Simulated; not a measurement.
Sublimation growth of silicon carbide: vapour species, transport through an inert gas, growth rate and heat balance: one step, computed by a small program.

One-dimensional transport from source to seed; both surfaces are in equilibrium with SiC and carbon. Silicon is in excess in the vapour, so the carbon flux sets the growth. Molar volume of SiC 12.47 cm^3/mol; masses 28.09, 68.18 and 52.11 g/mol for Si, Si2C and SiC2.

Task: Transport and growth rate. log10(p_i/Pa) = A_i - B_i/T. D = D0 (T_m/273)^n (1e5/p) at the mean temperature T_m. Flux of species i: J_i = (p_source - p_seed)/(R_d + R_i), R_d = k_B T_m L/D, R_i = 2 sqrt(2 pi m_i k_B T_m)/alpha for the two surfaces. Growth rate = (J_Si2C + 2 J_SiC2) V_m/N_A. Excess silicon = (J_Si + 2 J_Si2C + J_SiC2)/(J_Si2C + 2 J_SiC2) - 1.

Inputs (values chosen for the exercise, of the order of those over SiC in contact with graphite):
```
quantity                         value    unit
A(Si)                            12.83       -
B(Si)                            27500       K
A(Si2C)                          14.93       -
B(Si2C)                          34180       K
A(SiC2)                          15.04       -
B(SiC2)                          34020       K
seed temperature T                2450       K
source less seed temperature       150       K
gap L                              3.1      cm
inert gas pressure p              1300      Pa
diffusivity at 273 K and 1e5 Pa  0.094  cm^2/s
temperature exponent of D         1.71       -
sticking coefficient alpha        0.76       -
boule length                       3.3      cm
```

Constants: k_B = 1.380649e-23 J/K; u = 1.6605390666e-27 kg; N_A = 6.02214076e+23 1/mol.

Give: D; R_d/R_i for SiC2; fluxes; growth rate; excess silicon per SiC grown; time for the boule at this rate.

Result:

D = 324.5 cm^2/s

R_d/R_i for SiC2 = 91.92

fluxes (1/(cm^2 s)): Si 4.134e+17, Si2C 1.520e+17, SiC2 2.257e+17

growth rate = 0.4498 mm/h

excess silicon per SiC grown = 0.5631

time for the boule at this rate = 73.37 h

Diffusion through the gas limits the rate. These fluxes carry 0.56 silicon atoms per SiC beyond what growth needs; they must escape or react with the walls, and the source is left rich in carbon.
